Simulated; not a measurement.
# Gas equilibrium in the Si-H-Cl system over solid silicon: deposition, etching and selectivity, step by step

A worked calculation. Computed by a small Python program that keeps every step. Command: `OMP_NUM_THREADS=1 python calculate.py 3021171 3021172 out.jsonl sicl walk`. One thread of a shared host (Intel(R) Xeon(R) Processor @ 2.30GHz), about 0.3 s of CPU time with the checks. Intermediate numbers are printed to about 6 digits and carried at full precision; extremes and crossings named in words are read from the listed rows.

Ideal gas over pure silicon; species H2, HCl, SiCl4, SiHCl3, SiH2Cl2, SiCl2; Cl2 and SiH4 are negligible. Pressures in bar.

Inputs (values chosen for the exercise, modelled on the Si-H-Cl system):

| quantity | value | unit |
|---|---|---|
| temperature T | 1040 | K |
| pressure p | 0.01 | bar |
| source per H2 in the feed y_s | 0.12 | - |
| HCl per H2 in the feed y_h | 0.042 | - |
| start: log10 p(HCl)/bar | 1.5 | - |
| largest number of steps | 6 | - |

Silicon source: SiH2Cl2.

dH of formation from Si, H2, Cl2 (kJ/mol): HCl -94.86, SiCl4 -660.7, SiHCl3 -499, SiH2Cl2 -323.5, SiCl2 -171.6

dS of formation (J/(mol K)): HCl 5.91, SiCl4 -128, SiHCl3 -104, SiH2Cl2 -91.3, SiCl2 36.9

Constants: R = 8.314462618 J/(mol K).

## Equilibrium constants

K_i = exp[-(dH_i - T dS_i)/(R T)]. Eliminating Cl2 with HCl, a species SiH_a Cl_c has p = K_i K_HCl^(-c) p(HCl)^c p(H2)^((a - c)/2) =: Q_i p(HCl)^c p(H2)^((a - c)/2).

log10 K_i: HCl 5.0730, SiCl4 26.4975, SiHCl3 19.6298, SiH2Cl2 11.4787, SiCl2 10.5460

log10 Q_i: SiCl4 6.20547, SiHCl3 4.41077, SiH2Cl2 1.33272, SiCl2 0.39995

## Ratios in the feed

Per H2: Cl = 2 y_s + y_h, H = 2 + 2 y_s + y_h, Si = y_s. Cl/H is conserved; Si/Cl is not.

Cl/H = 0.123576

Si/Cl in the feed = 0.425532

## Solving for the gas

Two unknowns: for a trial p(HCl), p(H2) follows from the sum of pressures = p; the residual is r = log10[(sum c p)/(2 p(H2) + sum a p)] - log10(Cl/H), the sums running over all species with c chlorine and a hydrogen atoms, HCl included. Newton steps in log10 p(HCl) with a backward difference of 1e-6; where no p(H2) fits (a dash) the trial is lowered by 0.5 and later steps stay below it, by halving; the larger root for p(H2) is taken; stop at |r| < 1e-10.

Iteration:

| step | log10 p(HCl) | p(H2) (bar) | residual r |
|---|---|---|---|
| 1 | 1.5 | - | - |
| 2 | 1.0 | - | - |
| 3 | 0.5 | - | - |
| 4 | 0.0 | - | - |
| 5 | -0.5 | - | - |
| 6 | -1.0 | - | - |

partial pressures (bar): H2 0, HCl 0, SiCl4 0, SiHCl3 0, SiH2Cl2 0, SiCl2 0

converged (1 yes, 0 no) = 0

Not converged within the cap (the zero pressures are placeholders, not results): the start lies far too high, where HCl and the chlorosilanes alone exceed the total pressure, and the steps were spent walking down.

Reruns converge with largest number of steps = 60. Reruns still fail with start: log10 p(HCl)/bar = -2.0.
